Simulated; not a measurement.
# From one set of inputs to another, one input at a time

Model: sublimation growth of silicon carbide: vapour species, transport through an inert gas, growth rate and heat balance. Computed by a small Python program. Command: `OMP_NUM_THREADS=1 python calculate.py 3121514 3121515 out.jsonl pvt ladder`. One thread of a shared host (Intel(R) Xeon(R) Processor @ 2.30GHz), about 0.02 s of CPU time with the checks.

One-dimensional transport from source to seed; both surfaces are in equilibrium with SiC and carbon. Silicon is in excess in the vapour, so the carbon flux sets the growth. Molar volume of SiC 12.47 cm^3/mol; masses 28.09, 68.18 and 52.11 g/mol for Si, Si2C and SiC2.

The inputs printed are set A. Inputs not listed in the table keep their values of set A, so the rows need not describe a real material.

Inputs (values chosen for the exercise, of the order of those over SiC in contact with graphite):

| quantity | value | unit |
|---|---|---|
| A(Si) | 12.8 | - |
| B(Si) | 27510 | K |
| A(Si2C) | 14.94 | - |
| B(Si2C) | 34170 | K |
| A(SiC2) | 15.15 | - |
| B(SiC2) | 34050 | K |
| seed temperature T | 2260 | K |
| source less seed temperature | 22 | K |
| gap L | 3.5 | cm |
| inert gas pressure p | 170 | Pa |
| diffusivity at 273 K and 1e5 Pa | 0.15 | cm^2/s |
| temperature exponent of D | 1.75 | - |
| sticking coefficient alpha | 1 | - |
| thermal conductivity of the crystal | 0.24 | W/(cm K) |
| heat released per mole of SiC | 612 | kJ/mol |
| boule length | 3 | cm |

Constants: k_B = 1.380649e-23 J/K; u = 1.6605390666e-27 kg; N_A = 6.02214076e+23 1/mol.

Method:
- log10(p_i/Pa) = A_i - B_i/T.
- Si/C = (p_Si + 2 p_Si2C + p_SiC2)/(p_Si2C + 2 p_SiC2); the carbon carried is p_Si2C + 2 p_SiC2.
- D = D0 (T_m/273)^n (1e5/p) at the mean temperature T_m. Flux of species i: J_i = (p_source - p_seed)/(R_d + R_i), R_d = k_B T_m L/D, R_i = 2 sqrt(2 pi m_i k_B T_m)/alpha for the two surfaces. Growth rate = (J_Si2C + 2 J_SiC2) V_m/N_A.
- Excess silicon = (J_Si + 2 J_Si2C + J_SiC2)/(J_Si2C + 2 J_SiC2) - 1.
- The heat of growth q = rate x heat/V_m must flow back through the boule and raises its face by q h/k. With the back of the boule held at T, the face sits at T + x where x = q(T + x, dT - x) h/k; other heat flows are left out.

Each row keeps all changes above it:

| input moved | from | to | rate with self-heating (mm/h) | Si/C in the vapour at the seed | excess silicon per SiC grown |
|---|---|---|---|---|---|
| set A | - | - | 0.027044 | 2.1956 | 0.91768 |
| source less seed temperature (K) | 22 | 17 | 0.020116 | 2.1956 | 0.92634 |
| inert gas pressure p (Pa) | 170 | 2600 | 0.001447 | 2.1956 | 0.90501 |
| boule length (cm) | 3 | 2.6 | 0.001447 | 2.1956 | 0.90501 |
| diffusivity at 273 K and 1e5 Pa (cm^2/s) | 0.15 | 0.13 | 0.001255 | 2.1956 | 0.90480 |
| sticking coefficient alpha | 1 | 0.73 | 0.001253 | 2.1956 | 0.90530 |
| gap L (cm) | 3.5 | 0.75 | 0.005686 | 2.1956 | 0.91204 |
| thermal conductivity of the crystal (W/(cm K)) | 0.24 | 0.26 | 0.005688 | 2.1956 | 0.91204 |

Where does the difference come from?

Rate with self-heating goes from 0.0270 to 0.00569, a factor 0.210 in all. The largest single move comes from inert gas pressure p (a factor 0.0719), and gap L works against it (a factor 4.54). Excess silicon per SiC grown goes from 0.918 to 0.912, a factor 0.9939 in all. The largest single move comes from inert gas pressure p (a factor 0.9770), and source less seed temperature works against it (a factor 1.009). The single moves hold for this order of the switches; the total does not depend on the order.

Extremes, crossings and ranges named in words are read from the listed rows.
